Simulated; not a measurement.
Inside a calculation. Model: gas equilibrium in the Si-H-Cl system over solid silicon: deposition, etching and selectivity. Computed by a small Python program that keeps every step. Command: `OMP_NUM_THREADS=1 python calculate.py 3014627 3014628 out.jsonl sicl walk`. One thread of a shared host (Intel(R) Xeon(R) Processor @ 2.30GHz), about 0.2 s of CPU time with the checks. Intermediate numbers are printed to about 6 digits and carried at full precision; extremes and crossings named in words are read from the listed rows.

Ideal gas over pure silicon; species H2, HCl, SiCl4, SiHCl3, SiH2Cl2, SiCl2; Cl2 and SiH4 are negligible. Pressures in bar.

Inputs (values chosen for the exercise, modelled on the Si-H-Cl system):
```
quantity,value,unit
temperature T,1070,K
pressure p,0.3,bar
source per H2 in the feed y_s,0.005,-
HCl per H2 in the feed y_h,0.0022,-
start: log10 p(HCl)/bar,-3,-
largest number of steps,60,-
```

Silicon source: SiCl4.

dH of formation from Si, H2, Cl2 (kJ/mol): HCl -94.59, SiCl4 -663.6, SiHCl3 -500.8, SiH2Cl2 -325, SiCl2 -170.9

dS of formation (J/(mol K)): HCl 6.06, SiCl4 -123, SiHCl3 -105, SiH2Cl2 -94.1, SiCl2 35.2

Constants: R = 8.314462618 J/(mol K).

## Equilibrium constants

K_i = exp[-(dH_i - T dS_i)/(R T)]. Eliminating Cl2 with HCl, a species SiH_a Cl_c has p = K_i K_HCl^(-c) p(HCl)^c p(H2)^((a - c)/2) =: Q_i p(HCl)^c p(H2)^((a - c)/2).

log10 K_i: HCl 4.9341, SiCl4 25.9699, SiHCl3 18.9628, SiH2Cl2 10.9502, SiCl2 10.1814

log10 Q_i: SiCl4 6.23353, SiHCl3 4.16050, SiH2Cl2 1.08200, SiCl2 0.31319

## Ratios in the feed

Per H2: Cl = 4 y_s + y_h, H = 2 + y_h, Si = y_s. Cl/H is conserved; Si/Cl is not.

Cl/H = 0.0110878

Si/Cl in the feed = 0.225225

## Solving for the gas

Two unknowns: for a trial p(HCl), p(H2) follows from the sum of pressures = p; the residual is r = log10[(sum c p)/(2 p(H2) + sum a p)] - log10(Cl/H), the sums running over all species with c chlorine and a hydrogen atoms, HCl included. Newton steps in log10 p(HCl) with a backward difference of 1e-6; where no p(H2) fits (a dash) the trial is lowered by 0.5 and later steps stay below it, by halving; the larger root for p(H2) is taken; stop at |r| < 1e-10.

Iteration:
```
step,log10 p(HCl),p(H2) (bar),residual r
1,-3.00000,0.298913,-7.21897e-01
2,-2.50092,0.293127,3.90054e-01
3,-2.62326,0.296225,3.03626e-02
4,-2.63454,0.296404,2.59880e-04
5,-2.63464,0.296405,1.95115e-08
6,-2.63464,0.296405,0
```

partial pressures (bar): H2 0.296405, HCl 0.00231932, SiCl4 5.63904e-04, SiHCl3 6.09115e-04, SiH2Cl2 6.49711e-05, SiCl2 3.73271e-05

converged (1 yes, 0 no) = 1

The main silicon carrier is SiHCl3, with 48 % of the gaseous silicon.

## Deposition or etching

(Si/Cl) in equilibrium = sum of silicon species/(sum c p). Yield = 1 - (Si/Cl)eq/(Si/Cl)feed: positive for deposition, negative for etching. The feed is at the boundary when y_s/(Cl per H2) equals the equilibrium ratio.

Si/Cl in equilibrium = 0.193029

equilibrium yield = 0.142953

share of chlorine as HCl = 0.351047

Up to 14 % of the silicon fed can deposit. A small yield means low supersaturation, which suppresses nucleation on oxide masks and favours selective growth. Caution: at this temperature surface kinetics limit the rate, and the equilibrium yield only bounds the size of the real one.

## Temperature

The formulas are those given above.

Shares of the gaseous silicon, Si/Cl and yield (1 - (Si/Cl)eq/(Si/Cl)feed):
```
T (K),SiCl4,SiHCl3,SiH2Cl2,SiCl2,Si/Cl,yield
900,0.468385,0.492044,0.0387311,0.000841,0.266846,-0.184797
1000,0.462623,0.484443,0.0452233,0.007711,0.231107,-0.026114
1100,0.425425,0.471387,0.0536744,0.049514,0.174121,0.226905
1200,0.308244,0.402154,0.0606971,0.228905,0.110975,0.507270
1300,0.121188,0.216400,0.0494154,0.612997,0.072814,0.676704
1400,0.025971,0.069053,0.0255851,0.879391,0.063614,0.717553
1500,0.005039,0.019731,0.0115979,0.963632,0.064927,0.711723
1600,0.001113,0.006174,0.0054894,0.987224,0.068521,0.695768
```

Si/Cl in equilibrium is least among these rows at 1400 K (0.0636), where the yield peaks at 0.718. On the cool side the chlorosilanes are stable and hold silicon; on the hot side SiCl2, favoured by entropy, takes it back (0.1 % of the gaseous silicon at 900 K, 98.7 % at 1600 K).

## Source concentration

No added HCl in this table; deposit per H2 = y_s x yield.

At T and p:
```
y_s,Cl/H,Si/Cl,yield,deposit per H2
0.001,0.002,0.064991,0.740036,0.0007400
0.003,0.006,0.152826,0.388695,0.0011661
0.01,0.02,0.220501,0.117997,0.0011800
0.03,0.06,0.248603,0.005588,0.0001676
0.06,0.12,0.256387,-0.025549,-0.0015329
0.1,0.2,0.259234,-0.036935,-0.0036935
0.2,0.4,0.260634,-0.042536,-0.0085072
0.35,0.7,0.260449,-0.041795,-0.0146283
```

The yield goes from 0.740 to -0.042; its least value is -0.043. The deposit per H2 peaks at y_s = 0.01 and turns to etching in the last rows.

Checks made by the program: sum of pressures and Cl/H (relative difference below 1e-10).
